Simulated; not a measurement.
Competing polymorphs of an oxide film: bulk, surface, grain-boundary, dopant and field terms. Changing the grain radius R. Computed by a small Python program. Command: `OMP_NUM_THREADS=1 python calculate.py 3031147 3031148 out.jsonl polymorph sweep`. One thread of a shared host (Intel(R) Xeon(R) Processor @ 2.30GHz), about 0.01 s of CPU time with the checks.

Phases: monoclinic m (reference), polar orthorhombic o, tetragonal t. Free energies per formula unit (f.u.); 1 J/m^2 x angstrom^3/nm = 6.241509 meV.

Inputs (values chosen for the exercise, of the order of those of hafnia and zirconia):
```
quantity                                  value          unit
energy of the polar phase o over m         66.7      meV/f.u.
energy of the tetragonal phase t over m     128      meV/f.u.
entropy of o over m                      0.0023  meV/(f.u. K)
entropy of t over m                       0.073  meV/(f.u. K)
surface energy of m                        3.03         J/m^2
surface energy of o                         2.6         J/m^2
surface energy of t                        2.55         J/m^2
volume per formula unit Omega                34    angstrom^3
film thickness h                              9            nm
temperature T                               700             K
dopant content x                              1             %
shift of o per % of dopant                 -2.2      meV/f.u.
shift of t per % of dopant                  -14      meV/f.u.
width sigma of ln R                        0.43             -
interlayer thickness (SiO2)                0.85            nm
```

Geometry: free particles.

permittivities of m, o, t: 21  24  35

Method:
- Bulk term b = H - T S + (shift) x, zero for m. The undoped bulk turns from m to t at T = H_t/S_t.
- Area per volume: A = 3/R for a sphere; G = b + gamma Omega A.
- With G = b + gamma Omega A (b the bulk free energy per formula unit, A the area per volume), two phases i, j cross at A_ij = (b_j - b_i)/(Omega (gamma_i - gamma_j)); o has a window only if A_mo < A_ot.
- Grain radii are log-normal by volume with median R and width sigma; the share with A above A* is that with radius below R*, R* = 3/A* (all if A* <= 0), share = (1/2) erfc[-ln(R*/R)/(sqrt 2 sigma)]. Effective permittivity of a layer of thickness h built of such grains, taken in parallel: sum of share x eps; EOT = interlayer + 3.9 h/eps.

One run for each value:
```
grain radius R (nm)  G(o) - G(m) (meV/f.u.)  G(t) - G(o) (meV/f.u.)  share of o  effective permittivity
2.5                                 -46.611                 -12.723           0                  34.144
3.7                                 -11.097                  -8.593           0                  31.315
5.5                                  13.117                  -5.778           0                  26.411
8.2                                  29.506                  -3.872           0                  22.564
12.0                                 40.077                  -2.643           0                  21.248
18.0                                 47.682                  -1.758           0                  21.016
27.0                                 52.751                  -1.169           0                  21.000
40.0                                 56.046                  -0.786           0                  21.000
60.0                                 58.327                  -0.521           0                  21.000
```

Describe the trends.

Over the rows, G(o) - G(m) (meV/f.u.) rises from -46.6 to 58.3; G(t) - G(o) (meV/f.u.) rises from -12.7 to -0.521; share of o does not change.

Caution (all rows): this is an equilibrium ranking; real films often keep the phase that nucleates first on cooling from t.

Extremes, crossings and ranges named in words are read from the listed rows.
